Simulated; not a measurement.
Inside a calculation. Model: interstitial-substitutional diffusion of a fast metal impurity in a wafer (kick-out and dissociative mechanisms). Computed by a small Python program that keeps every step. Command: `OMP_NUM_THREADS=1 python calculate.py 3026039 3026040 out.jsonl kickout walk`. One thread of a shared host (Intel(R) Xeon(R) Processor @ 2.30GHz), about 0.4 s of CPU time with the checks. Intermediate numbers are printed to about 5 digits and carried at full precision; extremes and crossings named in words are read from the listed rows.

The metal moves as an interstitial A_i and dissolves on lattice sites either by kicking out a self-interstitial (A_i = A_s + I) or by filling a vacancy (A_i + V = A_s). With A_i at its solubility, local equilibrium and c = C_s/C_s*, self-interstitials and vacancies obey C_I/C_I* = 1/c and C_V/C_V* = c.

Inputs (values chosen for the exercise, loosely like those of gold in silicon):

| quantity | value | unit |
|---|---|---|
| prefactor of D_i C_i* | 1.5e+21 | 1/(cm s) |
| energy of D_i C_i* | 3.01 | eV |
| prefactor of D_I C_I* | 1.8e+26 | 1/(cm s) |
| energy of D_I C_I* | 4.99 | eV |
| prefactor of D_V C_V* | 5.7e+22 | 1/(cm s) |
| energy of D_V C_V* | 4.15 | eV |
| prefactor of the solubility C_s* | 7.5e+22 | 1/cm^3 |
| energy of C_s* | 1.75 | eV |
| temperature T | 925 | C |
| wafer thickness d | 300 | um |
| time t | 58000 | s |

Constants: k_B = 8.617333262e-05 eV/K.

## Effective diffusivities

Each transport product and the solubility is prefactor x exp(-energy/(k_B T)). D_A = D_i C_i*/C_s*, D_K = D_I C_I*/C_s*, D_F = D_V C_V*/C_s*. Temperatures in kelvin are T(C) + 273.15.

solubility C_s* = 3.2662e+15 1/cm^3

D_A = 1.0025e-07 cm^2/s

D_K = 5.6468e-11 cm^2/s

D_F = 6.1051e-11 cm^2/s

D_A is 850 times D_K + D_F: in a crystal free of sinks, and as long as D_K/c stays well below D_A, the removal of self-interstitials or the supply of vacancies limits its uptake.

## Diffusivity against concentration

In defect-free silicon dc/dt = d/dx [(D_K/c^2 + D_F) dc/dx], c = 1 at both faces. D_K = D_I C_I*/C_s* and D_F = D_V C_V*/C_s*. The two terms are equal at c* = sqrt(D_K/D_F). Take c = 1, 0.5, 0.2, 0.1, 0.03 and 0.01.

c* = 0.96173

Effective diffusivity (cm^2/s):

| c | kick-out term | total |
|---|---|---|
| 1.00 | 5.6468e-11 | 1.1752e-10 |
| 0.50 | 2.2587e-10 | 2.8692e-10 |
| 0.20 | 1.4117e-09 | 1.4727e-09 |
| 0.10 | 5.6468e-09 | 5.7078e-09 |
| 0.03 | 6.2742e-08 | 6.2803e-08 |
| 0.01 | 5.6468e-07 | 5.6474e-07 |

As c falls towards D_K/D_A = 5.6e-4 the supply of A_i no longer keeps up, and the kick-out term levels off as D_K/(c + D_K/D_A)^2.

## Closed forms

Pure kick-out: the centre rises as c_m = (2/d) sqrt(pi D_K t) while c_m is small. Pure dissociative or sink-rich cases give erfc profiles with depth 2 sqrt(D_F t) or 2 sqrt(D_A t). The short time that the interstitial metal needs to fill the wafer is neglected.

centre value c_m, closed form = 0.21384

depth 2 sqrt(D_F t) = 37.635 um

depth 2 sqrt(D_A t) = 1525.1 um

Caution: the depth 2 sqrt(D_A t) exceeds half the wafer, so in a sink-rich wafer the profiles from the two faces overlap and a single erfc no longer holds.

## Profile at time t

Numerical solution on half the wafer: 70 cells graded towards the face (edges at (d/2)(j/70)^2.5), flux = -gradient of the potential u = -D_K/c + D_F c, start c = 1e-4, stiff integration with tolerance 1e-6; results hold three digits (further zeros are padding). Metal per area = 2 C_s* x integral of c over the half wafer.

Profile:

| depth (um) | c | erfc with D_F alone |
|---|---|---|
| 0.3 | 0.991 | 0.991 |
| 0.75 | 0.977 | 0.978 |
| 1.5 | 0.955 | 0.955 |
| 4.5 | 0.873 | 0.866 |
| 15 | 0.649 | 0.573 |
| 30 | 0.465 | 0.26 |
| 60 | 0.31 | 0.0242 |
| 100 | 0.24 | 1.71e-04 |
| 140 | 0.219 | 1.43e-07 |

centre value c, numerical = 0.218

metal dissolved per area = 3.49e+13 1/cm^2

c drops to 0.873 within 3 % of the half thickness and is 0.218 at the centre: a U-shaped profile, since D_K/c^2 is small at the faces and large inside. The closed form gives 0.214 at the centre.

Checks made by the program: numerical centre value without vacancies against the square-root law, at c_m = 0.03 (relative difference 3e-03).
